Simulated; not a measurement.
Worked calculation: virtual-crystal alloy A(1-x)B(x) in sp3s* tight binding. Values are carried at full precision from step to step, so a last printed digit may differ when a step is redone from the rounded ones.

Virtual crystal: a(x) = (1 - x) aA + x aB (Vegard); the six levels are averaged linearly; the seven couplings follow Harrison's rule, V(x) a(x)^2 = (1 - x) V_A aA^2 + x V_B aB^2. No spin-orbit coupling and no disorder. Gaps are measured from the top of the valence band at Gamma; the Delta value is the minimum on (kx,0,0) for kx from 0.5 to 1.

Values chosen for the exercise (A near a published set for InAs, B for AlAs; such sets place X and L only to about 0.5 eV; the results hold for these values, not for the real material): aA = 6.063 angstrom (lattice constant of A); aB = 5.665 angstrom (of B); pA = (-9.524, 0.909, -2.733, 3.727, 7.423, 6.76, -5.621, 1.839, 4.453, 3.029, 5.435, 3.363, 3.905) eV (order Esa, Epa, Esc, Epc, Exa, Exc, Vss, Vxx, Vxy, Vsapc, Vscpa, Vxapc, Vpaxc); pB = (-7.545, 0.986, -1.162, 3.597, 7.489, 6.747, -6.638, 1.881, 4.288, 5.126, 5.504, 4.539, 4.985) eV (the same for B); x = 0.63 (fraction of B).

## Parameters of the alloy

Form a(x) and the thirteen parameters.

a(x) = 5.8123 angstrom

parameters (eV): Esa -8.2772, Epa 0.9575, Esc -1.7433, Epc 3.6451, Exa 7.4646, Exc 6.7518, Vss -6.2358, Vxx 1.8661, Vxy 4.3591, Vsapc 4.2873, Vscpa 5.4822, Vxapc 4.0705, Vpaxc 4.5556

Against a plain linear average the 1/a^2 rule changes Vss by +25.9 meV and Vxy by +10.1 meV.

## Levels at Gamma

The parameters stand in the order Esa, Epa, Esc, Epc, Exa, Exc, Vss, Vxx, Vxy, Vsapc, Vscpa, Vxapc, Vpaxc. At k = 0 the s levels are the roots of [[Esa, Vss], [Vss, Esc]] and the p levels those of [[Epa, Vxx], [Vxx, Epc]]; the direct gap runs from the lower p root to the lower of the two upper roots.

s roots (eV): [-12.0500, 2.0295]

p roots (eV): [0.0017, 4.6009]

direct gap = 2.0278 eV

The lowest empty level at Gamma is s-like.

## The Hamiltonian at L

sp3s* tight binding, nearest neighbours only: anion (a) at 0, cation (c) at a/4 (1,1,1), orbitals s, px, py, pz, s* on each; k in units of 2 pi/a. With phases e_j = exp(i (pi/2) k.n_j) for n = (1,1,1), (1,-1,-1), (-1,1,-1), (-1,-1,1): g0 = (e1+e2+e3+e4)/4, g1 = (e1+e2-e3-e4)/4, g2 = (e1-e2+e3-e4)/4, g3 = (e1-e2-e3+e4)/4. The diagonal holds the levels Esa, Epa, Exa (s*) and Esc, Epc, Exc. Anion-cation block: <sa|sc> = Vss g0; <sa|xc> = Vsapc g1; <xa|sc> = -Vscpa g1; <xa|xc> = Vxx g0; <xa|yc> = <ya|xc> = Vxy g3, <xa|zc> = <za|xc> = Vxy g2, <ya|zc> = <za|yc> = Vxy g1; <s*a|xc> = Vxapc g1; <xa|s*c> = -Vpaxc g1; y and z take g2 and g3 in place of g1; s-s* and s*-s* vanish.

k = (1/2,1/2,1/2); parameters in the order Esa, Epa, Esc, Epc, Exa, Exc, Vss, Vxx, Vxy, Vsapc, Vscpa, Vxapc, Vpaxc.

g0, g1, g2, g3: [0.3536-0.3536i, -0.3536+0.3536i, -0.3536+0.3536i, -0.3536+0.3536i]

H (eV), rows sa, xa, ya, za, s*a, sc, xc, yc, zc, s*c and columns alike:
```
[[-8.2772, 0, 0, 0, 0, -2.2047+2.2047i, -1.5158+1.5158i, -1.5158+1.5158i, -1.5158+1.5158i, 0],
 [0, 0.9575, 0, 0, 0, 1.9383-1.9383i, 0.6598-0.6598i, -1.5412+1.5412i, -1.5412+1.5412i, 1.6107-1.6107i],
 [0, 0, 0.9575, 0, 0, 1.9383-1.9383i, -1.5412+1.5412i, 0.6598-0.6598i, -1.5412+1.5412i, 1.6107-1.6107i],
 [0, 0, 0, 0.9575, 0, 1.9383-1.9383i, -1.5412+1.5412i, -1.5412+1.5412i, 0.6598-0.6598i, 1.6107-1.6107i],
 [0, 0, 0, 0, 7.4646, 0, -1.4391+1.4391i, -1.4391+1.4391i, -1.4391+1.4391i, 0],
 [-2.2047-2.2047i, 1.9383+1.9383i, 1.9383+1.9383i, 1.9383+1.9383i, 0, -1.7433, 0, 0, 0, 0],
 [-1.5158-1.5158i, 0.6598+0.6598i, -1.5412-1.5412i, -1.5412-1.5412i, -1.4391-1.4391i, 0, 3.6451, 0, 0, 0],
 [-1.5158-1.5158i, -1.5412-1.5412i, 0.6598+0.6598i, -1.5412-1.5412i, -1.4391-1.4391i, 0, 0, 3.6451, 0, 0],
 [-1.5158-1.5158i, -1.5412-1.5412i, -1.5412-1.5412i, 0.6598+0.6598i, -1.4391-1.4391i, 0, 0, 0, 3.6451, 0],
 [0, 1.6107+1.6107i, 1.6107+1.6107i, 1.6107+1.6107i, 0, 0, 0, 0, 0, 6.7518]]
```

## Levels at L

Diagonalise H; four bands are filled. The top of the valence band is the lower p root at Gamma.

levels (eV): [-10.4921, -6.1070, -1.0890, -1.0890, 2.1509, 3.6975, 5.6916, 5.6916, 8.8114, 10.7378]

gap from the valence top to L = 2.1492 eV

## The three valleys

The same at Gamma, along Delta and at L.

gaps (eV): Gamma 2.0278, Delta 2.2279, L 2.1492

position of the Delta minimum = 1.000 2 pi/a

In this model the alloy is direct, with its lowest valley at Gamma and the next 121 meV above. So small a spacing lies within the error of the model, so its order says little about the real alloy. The bowing from disorder and bond relaxation, left out here, lowers real gaps, by tenths of an eV in badly matched pairs.

## Checks

- Direct gap from the blocks against the full matrix: both 2.02784.

A small program; command `OMP_NUM_THREADS=1 python calculate.py 1480316 1480317 out.jsonl`; about 0.07 s on one thread of a shared Intel(R) Xeon(R) Processor @ 2.30GHz.
